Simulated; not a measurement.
# From centre value c_m, closed form back to prefactor of D_I C_I*

Model: interstitial-substitutional diffusion of a fast metal impurity in a wafer (kick-out and dissociative mechanisms). Computed by a small Python program. Command: `OMP_NUM_THREADS=1 python calculate.py 3007301 3007302 out.jsonl kickout inv`. One thread of a shared host (Intel(R) Xeon(R) Processor @ 2.30GHz), about 0.1 s of CPU time with the checks.

The metal moves as an interstitial A_i and dissolves on lattice sites either by kicking out a self-interstitial (A_i = A_s + I) or by filling a vacancy (A_i + V = A_s). With A_i at its solubility, local equilibrium and c = C_s/C_s*, self-interstitials and vacancies obey C_I/C_I* = 1/c and C_V/C_V* = c.

Inputs (values chosen for the exercise, loosely like those of gold in silicon): prefactor of D_i C_i* = 2.1e+21 1/(cm s); energy of D_i C_i* = 2.99 eV; energy of D_I C_I* = 4.92 eV; prefactor of D_V C_V* = 3.7e+22 1/(cm s); energy of D_V C_V* = 4.15 eV; prefactor of the solubility C_s* = 7.4e+22 1/cm^3; energy of C_s* = 1.79 eV; temperature T = 1050 C; wafer thickness d = 525 um; time t = 10000 s.

Constants: k_B = 8.617333262e-05 eV/K.

Method:
- Each transport product and the solubility is prefactor x exp(-energy/(k_B T)). D_A = D_i C_i*/C_s*, D_K = D_I C_I*/C_s*, D_F = D_V C_V*/C_s*.
- Temperatures in kelvin are T(C) + 273.15.
- Pure kick-out: the centre rises as c_m = (2/d) sqrt(pi D_K t) while c_m is small. Pure dissociative or sink-rich cases give erfc profiles with depth 2 sqrt(D_F t) or 2 sqrt(D_A t). The short time that the interstitial metal needs to fill the wafer is neglected.

Task: A run gave the result below. Find the prefactor of D_I C_I*, known to lie between 9.7e+25 and 1.4e+26 1/(cm s).

centre value c_m, closed form = 0.2802451

Result:

Each step takes the trial c = (a f_b - b f_a)/(f_b - f_a), f being the result less the target and a, b, c the logarithms of the listed values; c replaces end b, the old b replaces a if the sign of f changed, and otherwise f_a is halved.

Scan of the range:
```
prefactor of D_I C_I* (1/(cm s))  centre value c_m, closed form
9.70e+25                                               0.267454
1.03e+26                                               0.275602
1.10e+26                                               0.284813
1.17e+26                                               0.293735
1.24e+26                                               0.302395
1.32e+26                                               0.311997
1.40e+26                                               0.321312
```

False position (Illinois rule, in the logarithm of the input) inside the bracket:
```
step        end a        end b        trial  centre value c_m, closed form
1     1.03000e+26  1.10000e+26  1.06471e+26                       0.280207
2     1.10000e+26  1.06471e+26  1.06500e+26                       0.280245
3     1.10000e+26  1.06500e+26  1.06500e+26                       0.280245
4     1.06500e+26  1.06500e+26  1.06500e+26                       0.280245
```

Centre value c_m, closed form rises at every point of a 13-point scan of the range (every second point is shown), so one value fits; it is bracketed by 1.03e26 and 1.10e26. The scan shows a pure power law with exponent 0.5000, so scaling from any one row also gives the answer directly. Answer: prefactor of D_I C_I* = 1.065e26 1/(cm s).
